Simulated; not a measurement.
# Thermodynamics of metal silicides: hull, first phase, silicon consumed, nucleation and stability against SiO2, step by step

A worked calculation. Computed by a small Python program that keeps every step. Command: `OMP_NUM_THREADS=1 python calculate.py 3014406 3014407 out.jsonl silphase walk`. One thread of a shared host (Intel(R) Xeon(R) Processor @ 2.30GHz), about 0.01 s of CPU time with the checks. Intermediate numbers are printed to about 6 digits and carried at full precision; extremes and crossings named in words are read from the listed rows.

Entropies of formation of the solids are neglected, so heats stand for free energies. Si fractions: M5Si3 0.3750, MSi 0.5000, MSi2 0.6667.

Inputs (values chosen for the exercise, of the order of those of titanium silicides for heats and volumes only): heat of formation of M5Si3 = -69.2 kJ/mol atoms; heat of formation of MSi = -62.5 kJ/mol atoms; heat of formation of MSi2 = -44.8 kJ/mol atoms; molar volume of M = 10.64 cm^3/mol; molar volume of Si = 12.06 cm^3/mol; Si fraction x_e at the lowest liquidus = 0.46; metal thickness t = 39 nm; silicon available t_Si = 73 nm; change of interface energy gamma = 0.19 J/m^2; temperature T = 1000 K; dG of SiO2 at 900 K per mole of O2 = -750 kJ/mol; dG of the oxide of M at 900 K per mole of O2 = -762 kJ/mol.

Phases: M5Si3, MSi, MSi2.

volumes of the three phases per mole of M (cm^3/mol): [14.8, 18.1, 26.3]

resistivities of the three phases (microohm cm): [41, 25, 37]

Constants: e = 1.602176634e-19 C; k_B = 8.617333262e-05 eV/K.

## Which phases are stable

A phase is stable if it lies below every straight line between a phase on its left and one on its right (M and Si at zero). Distance = its heat less the lowest such line, negative for a stable phase.

distance to the lowest tie line (kJ/mol atoms): M5Si3 -22.3250, MSi -3.7571, MSi2 -3.1333

All three are stable.

## First phase

Effective heat of formation: at the interface the mixture has the Si fraction x_e; the limiting element scales the heat, H_eff = H x_e/x if x_e < x, H (1 - x_e)/(1 - x) otherwise. The rule names the most negative as the first phase; its restriction to congruently melting phases is left out here.

H_eff (kJ/mol atoms): M5Si3 -59.7888, MSi -57.5000, MSi2 -30.9120

most negative H_eff = -59.7888 kJ/mol atoms

The rule picks M5Si3, ahead of MSi by 2.3 kJ/mol. The rule is empirical and ignores nucleation barriers.

## Thickness, silicon consumed, volume change, sheet resistance

Per phase M_a Si_b, for ample silicon (not limited to t_Si): silicide thickness = t V/V_M; silicon consumed = t (b/a) V_Si/V_M; net volume change = V/(V_M + (b/a) V_Si) - 1; the top surface lies (silicide thickness - silicon consumed) above the old interface; sheet resistance = resistivity/thickness.

Films:
```
phase  thickness (nm)  Si consumed (nm)  volume change (%)  top above old interface (nm)  sheet resistance (ohm)
M5Si3         54.2481           26.5229           -17.2074                       27.7252                 7.55787
MSi           66.3440           44.2049           -20.2643                       22.1391                 3.76824
MSi2          96.4004           88.4098           -24.3383                        7.9906                 3.83816
```

silicon consumed by MSi = 44.2049 nm

sheet resistance of MSi = 3.76824 ohm

For a given sheet resistance the silicon consumed goes as resistivity x (b/a)/V: M5Si3 1.66, MSi 1.38, MSi2 2.81. It is least for MSi, which matters on shallow junctions and thin silicon. All three reactions shrink the total volume.

## End state on a thin silicon layer

Overall Si fraction x0 = (t_Si/V_Si)/(t_Si/V_Si + t/V_M). In equilibrium the two stable phases that bracket x0 share the atoms by the lever rule.

overall Si fraction x0 = 0.622841

End state: MSi + MSi2

share of atoms in the Si-richer phase = 0.737046

## Nucleation of MSi2 from MSi and Si

Where free silicon remains, MSi + Si -> MSi2 gains dH = 3 H(MSi2) - 2 H(MSi) per mole of M; per volume dG = |dH|/V(MSi2); r* = 2 gamma/dG, W* = 16 pi gamma^3/(3 dG^2). For comparison the same with MSi forming from the elements, 2 |H(MSi)|/V(MSi).

dH of the reaction = -9.4 kJ/mol M

driving force = 0.357414 kJ/cm^3

critical radius = 1.06319 nm

barrier W* = 5.61507 eV

W*/(k_B T) = 65.1601

barrier for MSi from the elements = 0.0150396 eV

The barrier is 370 times that of MSi from the elements, since little energy is left to gain: nucleation may then delay this step to a higher temperature.

## Metal on SiO2

Per mole of O2: M + SiO2 -> oxide of M + (1/b) M_a Si_b has dG = G(oxide of M) - G(SiO2) + ((a + b)/b) H for each silicide; without silicide the last term is absent.

dG without silicide = -12 kJ/mol O2

dG with silicide (kJ/mol O2): M5Si3 -196.533, MSi -137.000, MSi2 -79.200

lowest dG = -196.533 kJ/mol O2

The metal reduces SiO2 even without forming a silicide.

## First phase against the interface composition

The formulas are those given above.

H_eff (kJ/mol atoms):
```
x_e      M5Si3     MSi     MSi2  first phase
0.10  -18.4533  -12.50   -6.720        M5Si3
0.20  -36.9067  -25.00  -13.440        M5Si3
0.30  -55.3600  -37.50  -20.160        M5Si3
0.36  -66.4320  -45.00  -24.192        M5Si3
0.42  -64.2176  -52.50  -28.224        M5Si3
0.48  -57.5744  -60.00  -32.256          MSi
0.54  -50.9312  -57.50  -36.288          MSi
0.60  -44.2880  -50.00  -40.320          MSi
0.66  -37.6448  -42.50  -44.352         MSi2
0.75  -27.6800  -31.25  -33.600         MSi2
```

Each phase is a triangle with its apex at its own composition. In order of x_e the first phase is M5Si3, then MSi, then MSi2. On either side of all three the ranking is that of H/x (Si-poor) or H/(1 - x) (Si-rich).

Checks made by the program: conservation of silicon atoms (relative difference below 1e-10).
